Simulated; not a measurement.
Worked calculation: Hueckel theory of the pi electrons, for the molecule c1cnc2[nH]cnc2n1 (SMILES; centres numbered as the heavy atoms are written). Computed by a small Python program that keeps every step. Settings: charge = 0. Command: `OMP_NUM_THREADS=1 python calculate.py 29765 29766 out.jsonl` (the two numbers bound the seeds that draw the settings). One thread of a shared host (Intel(R) Xeon(R) Processor @ 2.60GHz), about 0.01 s of CPU time with the checks.

## The Hueckel matrix

Centres:

| centre | z_r, pi electrons of the neutral centre | h |
|---|---|---|
| 1C | 1 | 0.000000 |
| 2C | 1 | 0.000000 |
| 3N | 1 | 0.500000 |
| 4C | 1 | 0.000000 |
| 5N | 2 | 1.500000 |
| 6C | 1 | 0.000000 |
| 7N | 1 | 0.500000 |
| 8C | 1 | 0.000000 |
| 9N | 1 | 0.500000 |

Bonds:

| i | j | k |
|---|---|---|
| 1 | 2 | 1 |
| 2 | 3 | 1 |
| 3 | 4 | 1.000000 |
| 4 | 5 | 0.800000 |
| 5 | 6 | 0.800000 |
| 6 | 7 | 1 |
| 7 | 8 | 1.000000 |
| 8 | 9 | 1 |
| 9 | 1 | 1.000000 |
| 8 | 4 | 1 |

H_rr = alpha + h_r beta, H_rs = k_rs beta for bonded centres.

Hueckel matrix in units of beta (H = alpha + beta A), lower triangle:
```
          1C        2C        3N        4C        5N        6C        7N        8C
1C  0.000000
2C  1.000000  0.000000
3N  0.000000  1.000000  0.500000
4C  0.000000  0.000000  1.000000  0.000000
5N  0.000000  0.000000  0.000000  0.800000  1.500000
6C  0.000000  0.000000  0.000000  0.000000  0.800000  0.000000
7N  0.000000  0.000000  0.000000  0.000000  0.000000  1.000000  0.500000
8C  0.000000  0.000000  0.000000  1.000000  0.000000  0.000000  1.000000  0.000000
9N  1.000000  0.000000  0.000000  0.000000  0.000000  0.000000  0.000000  1.000000

          9N
9N  0.500000
```

## Orbitals

pi electrons, sum of z_r less the charge = 10

Diagonalise; E = alpha + x beta with beta < 0, so the largest x are filled first; degenerate levels share their electrons. P = sum n_i c_ri c_si; each orbital has its largest coefficient positive (the first on a tie).

x values: 2.591029  1.893367  1.597745  1.041875  0.770160  -0.583374  -1.033076  -1.284618  -1.993107

occupations: 2.000000  2.000000  2.000000  2.000000  2.000000  0.000000  0.000000  0.000000  0.000000

coefficients:
```
         MO1        MO2        MO3        MO4        MO5        MO6        MO7        MO8
1C  0.172373  -0.417005   0.036564   0.420449   0.298390  -0.260793   0.454588  -0.374663
2C  0.176963  -0.347066   0.348983   0.000716   0.445110  -0.341125  -0.255418   0.489750
3N  0.286142  -0.240119   0.521022  -0.419702   0.044417   0.459797  -0.190722  -0.254478
4C  0.421369   0.012492   0.222966  -0.228142  -0.433111  -0.157007   0.547809  -0.035603
5N  0.517677   0.579125   0.238436   0.456841  -0.026782  -0.118257  -0.311267  -0.111912
6C  0.284631   0.272269  -0.193834  -0.033470   0.457544   0.464974   0.437769   0.425145
7N  0.323346   0.052205  -0.500446  -0.400344   0.373808  -0.176648  -0.203235  -0.456619
8C  0.391496  -0.199528  -0.355528  -0.183466  -0.356556  -0.273598  -0.126194   0.389745
9N  0.269661  -0.442477  -0.290563   0.437338  -0.215302   0.493265  -0.214206  -0.008451

          MO9
1C   0.337947
2C  -0.326890
3N   0.313579
4C  -0.454897
5N   0.083409
6C   0.090701
7N  -0.247503
8C   0.526352
9N  -0.346675
```

charge and bond-order matrix P, lower triangle:
```
           1C         2C         3N         4C         5N         6C         7N        8C
1C   0.941512
2C   0.642219   0.943367
3N   0.010590   0.670542   1.178242
4C  -0.299164  -0.089806   0.620513   0.934111
5N   0.081080  -0.075538  -0.119252   0.371811   1.739294
6C   0.101783   0.183725  -0.101106  -0.220827   0.462526   0.806367
7N  -0.082231   0.061107   0.007747  -0.090493  -0.229215   0.775369   1.315465
8C  -0.091685  -0.288763   0.071720   0.558970  -0.143840  -0.061959   0.468522  0.960544
9N   0.680015   0.008735  -0.322192   0.073576   0.039254  -0.201092  -0.092124  0.587383

          9N
9N  1.181100
```

## Energy, charges, bond orders

E = sum n x; q_r = z_r - P_rr; bond order p = P_rs; free valence = sqrt(3) - sum of p over the bonds of the atom.

pi energy = 10 alpha + this times beta = 15.788352

pi charges: 1C 0.058488, 2C 0.056633, 3N -0.178242, 4C 0.065889, 5N 0.260706, 6C 0.193633, 7N -0.315465, 8C 0.039456, 9N -0.181100

Bond orders and lengths from R = 1.517 - 0.180 p (angstrom, C-C alone):

| bond | p | R |
|---|---|---|
| 1-2 | 0.642219 | 1.401401 |
| 2-3 | 0.670542 | - |
| 3-4 | 0.620513 | - |
| 4-5 | 0.371811 | - |
| 5-6 | 0.462526 | - |
| 6-7 | 0.775369 | - |
| 7-8 | 0.468522 | - |
| 8-9 | 0.587383 | - |
| 9-1 | 0.680015 | - |
| 8-4 | 0.558970 | 1.416385 |

free valence of the carbons: 1C 0.409817, 2C 0.419290, 4C 0.180757, 6C 0.494156, 8C 0.117175

gap between the highest filled and the next level = 1.353535 |beta|
